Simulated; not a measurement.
Inside a calculation. Model: silicon, its oxide and volatile SiO: active and passive oxidation, oxide removal in vacuum and hydrogen. Computed by a small Python program that keeps every step. Command: `OMP_NUM_THREADS=1 python calculate.py 3028441 3028442 out.jsonl sioeq walk`. One thread of a shared host (Intel(R) Xeon(R) Processor @ 2.30GHz), about 0.01 s of CPU time with the checks. Intermediate numbers are printed to about 6 digits and carried at full precision; extremes and crossings named in words are read from the listed rows.

Ideal gases, pure solids, standard pressure 1e5 Pa; N_Si = 49.9 atoms/nm^3, N_ox = 22.1 SiO2/nm^3, masses SiO 44.085 u and O2 31.998 u.

Inputs (values chosen for the exercise, modelled on the Si-O-H system):
```
quantity                                             value       unit
dH of Si + SiO2 -> 2 SiO(g)                            686     kJ/mol
dS of Si + SiO2 -> 2 SiO(g)                            334  J/(mol K)
temperature T                                         1050          K
total pressure p                                    100000         Pa
oxidant fraction y                                   0.012        ppm
gas diffusivity of the oxidant at 273 K and 1e5 Pa    0.16     cm^2/s
diffusivity ratio D(SiO)/D(oxidant)                   0.67          -
boundary layer delta                                   1.6         cm
oxide thickness d                                      2.7         nm
evaporation coefficient alpha of SiO                0.0044          -
```

Ambient: O2 in an inert gas.

Constants: R = 8.314462618 J/(mol K); u = 1.6605390666e-27 kg; k_B = 1.380649e-23 J/K; e = 1.602176634e-19 C; N_A = 6.02214076e+23 1/mol.

## SiO pressure over Si and SiO2

At the Si/SiO2 contact p_eq(SiO) = 1e5 Pa x exp[-(dH - T dS)/(2 R T)]. Free evaporation: flux = alpha p_eq/sqrt(2 pi M k_B T); two SiO remove one SiO2, so the oxide thins at flux/(2 N_ox).

p_eq(SiO) = 4.57122e-04 Pa

evaporation flux = 0.0246314 1/(nm^2 s)

thinning rate = 5.57271e-04 nm/s

time to remove the oxide in vacuum = 4845.04 s

p_eq rises a decade for each 62 K. Caution: real oxides go by voids that nucleate and spread, which takes longer than uniform thinning.

## Active or passive

At the Si/SiO2 contact p_eq(SiO) = 1e5 Pa x exp[-(dH - T dS)/(2 R T)]. Wagner's model: across one boundary layer the oxidant flows in and SiO out, 2 Si + O2 -> 2 SiO, so p_SiO(surface) = 2 p_ox/ratio of diffusivities. Oxide forms when this reaches p_eq: p_c = (1/2) [D(SiO)/D(ox)] p_eq. D = D0 (T/273)^1.75 (1e5/p); etch rate when active = 2 D p_ox/(delta k_B T N_Si). The oxidant pressure at the surface is taken as zero. p_ox = y p.

oxidant pressure p_ox = 0.0012 Pa

critical pressure p_c = 1.53136e-04 Pa

p_ox/p_c = 7.83618

etch rate at min(p_ox, p_c) = 2.68338e-04 nm/min

temperature above which the surface stays bare = 1108.06 K

Passive: oxide covers the surface; the rate given is the largest active one, reached just below p_c.

## Removing the oxide in this ambient

The net loss of SiO is the evaporation flux alpha p_eq/sqrt(2 pi M k_B T) in series with diffusion, D(SiO) p_eq/(delta k_B T) with D(SiO) = ratio x D0 (T/273)^1.75 (1e5/p), less the oxidant supply, p_ox/p_c times that diffusion flux; time = 2 N_ox d/flux; none if the net flux is not positive (shown as 0).

net flux of SiO = 0 1/(nm^2 s)

bake time = 0 s

The oxide cannot be removed at this T.

## The boundary against temperature

The formulas are those given above.

Boundary:
```
T (K)  p_eq(SiO) (Pa)     p_c (Pa)  p_c/p (ppm)  largest etch rate, at p_ox = p_c (nm/min)  state at p_ox
973       2.04044e-05  6.83548e-06  6.83548e-05                                1.13127e-05        passive
1048      4.24101e-04  1.42074e-04  1.42074e-03                                2.48598e-04        passive
1123      5.87762e-03  1.96900e-03  1.96900e-02                                3.62864e-03         active
1198      5.86111e-02  1.96347e-02  1.96347e-01                                3.79822e-02         active
1273      4.45728e-01  1.49319e-01  1.49319e+00                                3.02307e-01         active
1348      2.70468e+00  9.06067e-01  9.06067e+00                                1.91488e+00         active
1423      1.35712e+01  4.54637e+00  4.54637e+01                                1.00065e+01         active
1498      5.79402e+01  1.94100e+01  1.94100e+02                                4.43988e+01         active
```

From 973 to 1498 K the tolerated oxidant rises by 6.5 decades, with the slope dH/2 = 3.55 eV. The given ambient is active in 6 of the eight rows. At 973 K a bare surface needs under 6.8e-6 Pa of oxidant, which is why cool epitaxy needs ultraclean gas, low pressure or high vacuum.

Checks made by the program: van 't Hoff slope (relative difference below 1e-10).
